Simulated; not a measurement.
## Repeaters on a long line

k repeaters of size h (resistance R0/h, input and output capacitance h C0 each) cut the line into k parts: t = k [0.69 (R0/h)(c Lr/k + 2 h C0) + 0.38 r c (Lr/k)^2 + 0.69 r (Lr/k) h C0]. The best size is h = sqrt(R0 c/(r C0)) for any k. Switched capacitance c Lr + 2 k h C0.

Inputs (values chosen for the exercise):
```
symbol,value,unit,meaning
R0,19000,ohm,resistance of a unit repeater
C0,0.056,fF,input capacitance of a unit repeater
Lr,1900,um,length of the long line
```

r = 34.8638 ohm/um
c = 0.0597363 fF/um

The same in every row: best h = 24.11.

Repeaters on a long line:
```
k    t at best h (ps)  t at h/2 (ps)  capacitance at best h (fF)  capacitance at h/2 (fF)
1                2982           3013                       116.2                    114.8
7               541.8          572.7                       132.4                    123.0
13              362.3          393.1                       148.6                    131.1
22              285.6          316.4                       172.9                    143.2
33              258.5          289.3                       202.6                    158.1
44              253.0          283.8                       232.3                    172.9
62              260.5          291.4                       280.9                    197.2
88              285.1          316.0                       351.1                    232.3
132             338.9          369.7                       470.0                    291.7
```

What does the table show?

The delay goes from 2980 through a minimum of 253 (at k = 44 among the rows listed) to 339 ps; the continuous optimum is k = Lr sqrt(0.38 r c/(1.38 R0 C0)) = 44.1. At the best row, halving their size costs 12.2 % in delay and saves 25.6 % of the switched capacitance.

Numbers from a small program (`OMP_NUM_THREADS=1 python calculate.py 2100034 2100035 out.jsonl`; about 0.01 s on one thread of a shared Intel Xeon 2.30GHz).
